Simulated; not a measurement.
# Interface traps by the conductance method, a continuum of levels: the peak against band bending

MOS capacitor on an n-type substrate; psi is the band bending, negative in depletion; only majority carriers are counted. The traps exchange electrons with the conduction band; their admittance lies in parallel with Cd, and that pair in series with Cox and Rs. w = 2 pi f.

Cox = 3.9 eps0/EOT, LD = sqrt(eps0 eps_r Vt/(q Nd)), u = psi/Vt, Cd = (eps0 eps_r/(sqrt(2) LD)) |exp(u) - 1|/sqrt(exp(u) - u - 1); ns = Nd exp(u); tau = 1/(sn vth ns), Cit = q Dit (Dit per eV). With x = w tau: Gp/w = Cit ln(1 + x^2)/(2 x), Cp = Cd + Cit arctan(x)/x. The peak lies at x = 1.9803 with Gp/w = 0.40237 Cit. Dit and sn are taken as constant. The last column is the peak Gm/w reading at that frequency, Z = Rs + 1/(i w Cox) + 1/(Gp + i w Cp); the bridge reads 1/Z = Gm + i w Cm.

Values chosen for this exercise; band and dielectric values close to those of silicon: temperature T = 300 K; relative permittivity eps_r = 11.6; donor density Nd = 3.1e17 cm^-3; equivalent oxide thickness EOT = 30 nm; capture cross-section for electrons sn = 1.2e-17 cm^2; thermal velocity vth = 2.3e7 cm/s; interface trap density Dit = 6.4e11 cm^-2 eV^-1; series resistance times area Rs = 0 ohm cm^2.

Constants: q = 1.602176634e-19 C, kB = 1.380649e-23 J/K, Vt = kB T/q, eps0 = 8.8541878128e-14 F/cm where lengths are in cm. Results are converted to the units shown.

Results:
```
ps (V)    tau (s)  peak frequency (Hz)  Cd (nF/cm^2)  Gm/w there (nF/cm^2)
-0.052  8.7356e-8             3.6079e6        803.99               0.57258
-0.09   3.7989e-7             8.2964e5        607.42               0.89680
-0.129  1.7173e-6             1.8353e5        493.47                1.2288
-0.168  7.7626e-6                40602        422.90                1.5360
-0.207  3.5089e-5               8982.0        375.10                1.8144
-0.284  6.8979e-4               456.91        314.33                2.2926
-0.323  0.0031181               101.08        292.98                2.5062
-0.362   0.014095               22.361        275.46                2.7045
```

Estimate the missing row, ps = -0.246 V.

Computed row:
```
ps (V)    tau (s)  peak frequency (Hz)  Cd (nF/cm^2)  Gm/w there (nF/cm^2)
-0.246  1.5862e-4               1987.0        340.36                2.0671
```

With this row back in the table: The peak frequency falls from 3.61e6 to 22.4 Hz, a decade for every 59.5 mV of band bending, since ns falls as exp(psi/Vt). A bridge working from 100 Hz to 1 MHz sees the peak in 7 of these 9 rows, a window of 0.238 eV. The height of Gp/w stays at 41.3 nF/cm^2, while the reading Gm/w rises from 0.573 to 2.70 nF/cm^2.

Numbers from a small program (`OMP_NUM_THREADS=1 python calculate.py 2030140 2030141 out.jsonl`; about 0.01 s on one thread of a shared Intel Xeon 2.30GHz).
